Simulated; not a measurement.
From p_eq(SiO) back to dH of Si + SiO2 -> 2 SiO(g): silicon, its oxide and volatile SiO: active and passive oxidation, oxide removal in vacuum and hydrogen. Computed by a small Python program. Command: `OMP_NUM_THREADS=1 python calculate.py 3004824 3004825 out.jsonl sioeq inv`. One thread of a shared host (Intel(R) Xeon(R) Processor @ 2.30GHz), about 0.01 s of CPU time with the checks.

Ideal gases, pure solids, standard pressure 1e5 Pa; N_Si = 49.9 atoms/nm^3, N_ox = 22.1 SiO2/nm^3, masses SiO 44.085 u and O2 31.998 u.

Inputs (values chosen for the exercise, modelled on the Si-O-H system): dS of Si + SiO2 -> 2 SiO(g) = 339 J/(mol K); temperature T = 1300 K; oxide thickness d = 0.88 nm; evaporation coefficient alpha of SiO = 0.0064.

Constants: R = 8.314462618 J/(mol K); u = 1.6605390666e-27 kg; k_B = 1.380649e-23 J/K.

Method. At the Si/SiO2 contact p_eq(SiO) = 1e5 Pa x exp[-(dH - T dS)/(2 R T)]. Free evaporation: flux = alpha p_eq/sqrt(2 pi M k_B T); two SiO remove one SiO2, so the oxide thins at flux/(2 N_ox).

Question. A run gave the result below. Find the dH of Si + SiO2 -> 2 SiO(g), known to lie between 620 and 770 kJ/mol.

p_eq(SiO) = 9.773839 Pa

Answer.

Each step takes the trial c = (a f_b - b f_a)/(f_b - f_a), f being the result less the target and a, b, c the logarithms of the listed values; c replaces end b, the old b replaces a if the sign of f changed, and otherwise f_a is halved.

Scan of the range:
```
dH of Si + SiO2 -> 2 SiO(g) (kJ/mol)  p_eq(SiO) (Pa)
620                                      2.49971e+01
643                                      8.62626e+00
666                                      2.97684e+00
691                                      9.36504e-01
716                                      2.94621e-01
743                                      8.44962e-02
770                                      2.42332e-02
```

False position (Illinois rule, in the logarithm of the input) inside the bracket:
```
step    end a    end b    trial  p_eq(SiO) (Pa)
1     620.000  643.000  641.360         9.30603
2     620.000  641.360  640.104         9.86302
3     641.360  640.104  640.305         9.77172
4     640.104  640.305  640.300         9.77383
5     640.104  640.300  640.300         9.77385
6     640.300  640.300  640.300         9.77384
```

p_eq(SiO) falls at every point of a 13-point scan of the range (every second point is shown), so one value fits; it is bracketed by 620 and 643. Answer: dH of Si + SiO2 -> 2 SiO(g) = 640.3 kJ/mol.
